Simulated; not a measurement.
# From growth rate back to seed temperature T

Model: sublimation growth of silicon carbide: vapour species, transport through an inert gas, growth rate and heat balance. Computed by a small Python program. Command: `OMP_NUM_THREADS=1 python calculate.py 3120821 3120822 out.jsonl pvt inv`. One thread of a shared host (Intel(R) Xeon(R) Processor @ 2.30GHz), about 0.01 s of CPU time with the checks.

One-dimensional transport from source to seed; both surfaces are in equilibrium with SiC and carbon. Silicon is in excess in the vapour, so the carbon flux sets the growth. Molar volume of SiC 12.47 cm^3/mol; masses 28.09, 68.18 and 52.11 g/mol for Si, Si2C and SiC2.

Inputs (values chosen for the exercise, of the order of those over SiC in contact with graphite):
```
quantity                         value    unit
A(Si)                            12.82       -
B(Si)                            27480       K
A(Si2C)                          14.85       -
B(Si2C)                          34140       K
A(SiC2)                          15.13       -
B(SiC2)                          34050       K
source less seed temperature       120       K
gap L                             0.58      cm
inert gas pressure p              5800      Pa
diffusivity at 273 K and 1e5 Pa   0.14  cm^2/s
temperature exponent of D         1.69       -
sticking coefficient alpha        0.63       -
boule length                       2.6      cm
```

Constants: k_B = 1.380649e-23 J/K; u = 1.6605390666e-27 kg; N_A = 6.02214076e+23 1/mol.

Method:
- log10(p_i/Pa) = A_i - B_i/T.
- D = D0 (T_m/273)^n (1e5/p) at the mean temperature T_m. Flux of species i: J_i = (p_source - p_seed)/(R_d + R_i), R_d = k_B T_m L/D, R_i = 2 sqrt(2 pi m_i k_B T_m)/alpha for the two surfaces. Growth rate = (J_Si2C + 2 J_SiC2) V_m/N_A.
- Excess silicon = (J_Si + 2 J_Si2C + J_SiC2)/(J_Si2C + 2 J_SiC2) - 1.

Task: A run gave the result below. Find the seed temperature T, known to lie between 2200 and 2700 K.

growth rate = 0.2329958 mm/h

Result:

Each step takes the trial c = (a f_b - b f_a)/(f_b - f_a), f being the result less the target and a, b, c the logarithms of the listed values; c replaces end b, the old b replaces a if the sign of f changed, and otherwise f_a is halved.

Scan of the range:
```
seed temperature T (K)  growth rate (mm/h)
2200                           2.05643e-02
2280                           6.33491e-02
2360                           1.81127e-01
2440                           4.84045e-01
2520                           1.21655e+00
2610                           3.20979e+00
2700                           7.94398e+00
```

False position (Illinois rule, in the logarithm of the input) inside the bracket:
```
step    end a    end b    trial  growth rate (mm/h)
1     2360.00  2440.00  2373.51            0.214811
2     2440.00  2373.51  2377.94            0.227083
3     2440.00  2377.94  2380.70            0.235043
4     2377.94  2380.70  2379.99            0.232970
5     2380.70  2379.99  2380.00            0.232996
6     2380.70  2380.00  2380.00            0.232996
7     2380.00  2380.00  2380.00            0.232996
```

Growth rate rises at every point of a 13-point scan of the range (every second point is shown), so one value fits; it is bracketed by 2360 and 2440. Answer: seed temperature T = 2380 K.
